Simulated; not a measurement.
Worked calculation: crystal pulling from the melt: segregation, interface stability, heat balance and point-defect regime. Computed by a small Python program that keeps every step. Command: `OMP_NUM_THREADS=1 python calculate.py 3024098 3024099 out.jsonl pull walk`. One thread of a shared host (Intel(R) Xeon(R) Processor @ 2.30GHz), about 0.01 s of CPU time with the checks. Intermediate numbers are printed to about 7 digits and carried at full precision; extremes and crossings named in words are read from the listed rows.

A dilute solute; steady pulling with a flat interface unless it is found unstable.

Inputs (values chosen for the exercise, modelled on phosphorus in silicon):
```
quantity                         value          unit
equilibrium coefficient k0        0.35             -
initial melt concentration C0  1.1e+19        1/cm^3
diffusivity in the melt D      0.00031        cm^2/s
kinematic viscosity nu          0.0026        cm^2/s
crystal rotation                    20           rpm
pull rate V                       0.28        mm/min
gradient in the melt G_L           8.7          K/cm
solid conductivity k_S              21       W/(m K)
melt conductivity k_L             59.2       W/(m K)
latent heat per volume L          4280        J/cm^3
melting point T_m                 1685             K
interface energy gamma            0.32         J/m^2
frozen fraction g                 0.35             -
critical ratio xi_c               0.13  mm^2/(min K)
```

Loss from the melt surface: none.

Constants: k_B = 1.380649e-23 J/K.

## Boundary layer and effective coefficient

delta = 1.61 D^(1/3) nu^(1/6) omega^(-1/2), omega = 2 pi rpm/60; k_eff = k0/[k0 + (1 - k0) exp(-V delta/D)] (Burton, Prim and Slichter); the melt at the interface is enriched by k_eff/k0.

boundary layer delta = 279.1982 micrometre

V delta/D = 0.04202984

k_eff = 0.3596210

enrichment at the interface = 1.027489

k_eff has moved 1.5 % of the way from k0 to 1. A 10 % ripple of V gives striations of 0.27 % in C_s, since d ln k_eff/d ln V = (1 - k_eff) V delta/D.

## Concentration at the frozen fraction g

Axial profile: C_s = k_eff C0 (1 - g)^(k_eff - 1); bulk melt C_L = C_s/k_eff. Usable fraction: the g at which C_s has changed by 30 % from its first value (0.99 at most).

C_s = 5.212477e+18 1/cm^3

C_L = 1.449436e+19 1/cm^3

usable fraction = 0.3361517

C_s rises along the crystal.

## Heat balance and the ratio V/G

k_S G_S = k_L G_L + L V; the largest rate for this G_S, with G_L = 0, is k_S G_S/L. Voronkov: the crystal grows vacancy-rich if V/G_S > xi_c and interstitial-rich if below; at fixed G_L the neutral rate solves V = xi_c G_S(V).

gradient in the solid G_S = 34.03683 K/cm

largest rate = 1.002019 mm/min

V/G_S = 0.08226384 mm^2/(min K)

neutral pull rate = 0.5709653 mm/min

V/G_S is 0.63 xi_c: interstitials survive and can form dislocation loops. Latent heat makes up 28 % of the flux.

## Constitutional supercooling

Liquidus slope per concentration (van 't Hoff): |m| = k_B T_m^2 (1 - k0)/L. Solute gradient at the interface: G_C = (V/D) C_s (1 - k0)/k0. Constitutional supercooling sets in when |m| G_C > G_L. Critical C_s from the equality.

|m| = 5.953230e-21 K cm^3

|m| G_C = 0.08675354 K/cm

critical C_s = 5.227285e+20 1/cm^3

ratio |m| G_C/G_L = 0.009971671

The interface is stable by this test, with a margin of 100.

## Morphological stability

Liquidus slope per concentration (van 't Hoff): |m| = k_B T_m^2 (1 - k0)/L. Solute gradient at the interface: G_C = (V/D) C_s (1 - k0)/k0. Constitutional supercooling sets in when |m| G_C > G_L. Mullins-Sekerka for a thick solute layer: a ripple of wave number w grows if S(w) = -Gam w^2 - G* + |m| G_C (w* - V/D)/(w* - (1 - k0) V/D) > 0, Gam = gamma T_m/L, G* = (k_S G_S + k_L G_L)/(k_S + k_L), w* = V/(2D) + sqrt((V/(2D))^2 + w^2). The critical C_s is that at which the maximum of S over w is zero.

critical C_s, Mullins-Sekerka = 9.320880e+20 1/cm^3

wavelength at onset = 912.4922 micrometre

ratio to the constitutional value = 1.783121

The full theory allows 1.78 times more solute: the weighted gradient G* replaces G_L, and capillarity and lateral diffusion help. At g the interface is stable. Caution: the onset wavelength exceeds the stirred boundary layer, so flow cuts off the solute field assumed in this theory.

## Along the crystal

Axial profile: C_s = k_eff C0 (1 - g)^(k_eff - 1); bulk melt C_L = C_s/k_eff.

Axial profile:
```
g     C_s (1/cm^3)  C_s/C_s(0)  the same for k0, no loss  C_s over constitutional limit  C_s over Mullins-Sekerka limit
0.00  3.955831e+18    1.000000                  1.000000                     0.00756766                      0.00424405
0.20  4.563488e+18    1.153610                  1.156090                     0.00873013                      0.00489598
0.40  5.486622e+18    1.386971                  1.393804                     0.01049612                      0.00588638
0.60  7.113284e+18    1.798177                  1.814099                     0.01360799                      0.00763156
0.75  9.611348e+18    2.429666                  2.462289                     0.01838688                      0.01031163
0.85  1.333066e+19    3.369875                  3.431948                     0.02550207                      0.01430193
0.92  1.993774e+19    5.040088                  5.164063                     0.03814167                      0.02139040
0.97  3.736434e+19    9.445382                  9.769474                     0.07147944                      0.04008671
```

C_s changes by a factor 9.45 up to g = 0.97, against 9.77 for k0 without loss. Neither limit is reached.

Checks made by the program: the striation formula against a difference (relative difference below 1e-10).
